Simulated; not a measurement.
Virtual-crystal alloy A(1-x)B(x) in sp3s* tight binding, step by step. Values are carried at full precision from step to step, so a last printed digit may differ when a step is redone from the rounded ones.

Virtual crystal: a(x) = (1 - x) aA + x aB (Vegard); the six levels are averaged linearly; the seven couplings follow Harrison's rule, V(x) a(x)^2 = (1 - x) V_A aA^2 + x V_B aB^2. No spin-orbit coupling and no disorder. Gaps are measured from the top of the valence band at Gamma; the Delta value is the minimum on (kx,0,0) for kx from 0.5 to 1.

Inputs chosen for the exercise (A near a published set for AlAs, B for GaAs; such sets place X and L only to about 0.5 eV; not measured data): aA = 5.666 angstrom (lattice constant of A); aB = 5.657 angstrom (of B); pA = (-7.538, 0.983, -1.162, 3.599, 7.504, 6.743, -6.655, 1.884, 4.3, 5.107, 5.519, 4.515, 4.978) eV (order Esa, Epa, Esc, Epc, Exa, Exc, Vss, Vxx, Vxy, Vsapc, Vscpa, Vxapc, Vpaxc); pB = (-8.364, 1.043, -2.648, 3.68, 8.598, 6.717, -6.464, 1.961, 5.062, 4.467, 5.788, 4.834, 4.813) eV (the same for B); x = 0.48 (fraction of B).

## Parameters of the alloy

Form a(x) and the thirteen parameters.

a(x) = 5.6617 angstrom

parameters (eV): Esa -7.9345, Epa 1.0118, Esc -1.8753, Epc 3.6379, Exa 8.0291, Exc 6.7305, Vss -6.5635, Vxx 1.9209, Vxy 4.6652, Vsapc 4.8003, Vscpa 5.6479, Vxapc 4.6679, Vpaxc 4.8989

Against a plain linear average the 1/a^2 rule changes Vss by -0.2 meV and Vxy by -0.6 meV.

## Levels at Gamma

The parameters stand in the order Esa, Epa, Esc, Epc, Exa, Exc, Vss, Vxx, Vxy, Vsapc, Vscpa, Vxapc, Vpaxc. At k = 0 the s levels are the roots of [[Esa, Vss], [Vss, Esc]] and the p levels those of [[Epa, Vxx], [Vxx, Epc]]; the direct gap runs from the lower p root to the lower of the two upper roots.

s roots (eV): [-12.1338, 2.3241]

p roots (eV): [-0.0019, 4.6516]

direct gap = 2.3260 eV

The lowest empty level at Gamma is s-like.

## The Hamiltonian at X

sp3s* tight binding, nearest neighbours only: anion (a) at 0, cation (c) at a/4 (1,1,1), orbitals s, px, py, pz, s* on each; k in units of 2 pi/a. With phases e_j = exp(i (pi/2) k.n_j) for n = (1,1,1), (1,-1,-1), (-1,1,-1), (-1,-1,1): g0 = (e1+e2+e3+e4)/4, g1 = (e1+e2-e3-e4)/4, g2 = (e1-e2+e3-e4)/4, g3 = (e1-e2-e3+e4)/4. The diagonal holds the levels Esa, Epa, Exa (s*) and Esc, Epc, Exc. Anion-cation block: <sa|sc> = Vss g0; <sa|xc> = Vsapc g1; <xa|sc> = -Vscpa g1; <xa|xc> = Vxx g0; <xa|yc> = <ya|xc> = Vxy g3, <xa|zc> = <za|xc> = Vxy g2, <ya|zc> = <za|yc> = Vxy g1; <s*a|xc> = Vxapc g1; <xa|s*c> = -Vpaxc g1; y and z take g2 and g3 in place of g1; s-s* and s*-s* vanish.

k = (1,0,0); parameters in the order Esa, Epa, Esc, Epc, Exa, Exc, Vss, Vxx, Vxy, Vsapc, Vscpa, Vxapc, Vpaxc.

g0, g1, g2, g3: [0.0000, 1.0000i, 0.0000, 0.0000]

H (eV), rows sa, xa, ya, za, s*a, sc, xc, yc, zc, s*c and columns alike:
```
[[-7.9345, 0, 0, 0, 0, 0, 4.8003i, 0, 0, 0],
 [0, 1.0118, 0, 0, 0, -5.6479i, 0, 0, 0, -4.8989i],
 [0, 0, 1.0118, 0, 0, 0, 0, 0, 4.6652i, 0],
 [0, 0, 0, 1.0118, 0, 0, 0, 4.6652i, 0, 0],
 [0, 0, 0, 0, 8.0291, 0, 4.6679i, 0, 0, 0],
 [0, 5.6479i, 0, 0, 0, -1.8753, 0, 0, 0, 0],
 [-4.8003i, 0, 0, 0, -4.6679i, 0, 3.6379, 0, 0, 0],
 [0, 0, 0, -4.6652i, 0, 0, 0, 3.6379, 0, 0],
 [0, 0, -4.6652i, 0, 0, 0, 0, 0, 3.6379, 0],
 [0, 4.8989i, 0, 0, 0, 0, 0, 0, 0, 6.7305]]
```

## Levels at X

Diagonalise H; four bands are filled. The top of the valence band is the lower p root at Gamma.

levels (eV): [-9.8179, -6.9832, -2.5216, -2.5216, 2.1859, 2.5323, 7.1713, 7.1713, 10.3179, 11.3645]

gap from the valence top to X = 2.1878 eV

## The three valleys

The same at Gamma, along Delta and at L.

gaps (eV): Gamma 2.3260, Delta 2.1870, L 2.2260

position of the Delta minimum = 0.937 2 pi/a

In this model the alloy is indirect, with its lowest valley at the Delta line and the next 39 meV above. So small a spacing lies within the error of the model, so its order says little about the real alloy. The bowing from disorder and bond relaxation, left out here, lowers real gaps, by tenths of an eV in badly matched pairs.

## Checks

- Direct gap from the blocks against the full matrix: both 2.32601.

Computed by a small Python program: `OMP_NUM_THREADS=1 python calculate.py 1450205 1450206 out.jsonl` (the numbers bound the seed that draws the inputs); one thread of a shared host (Intel(R) Xeon(R) Processor @ 2.30GHz), about 0.05 s for the whole set of steps.
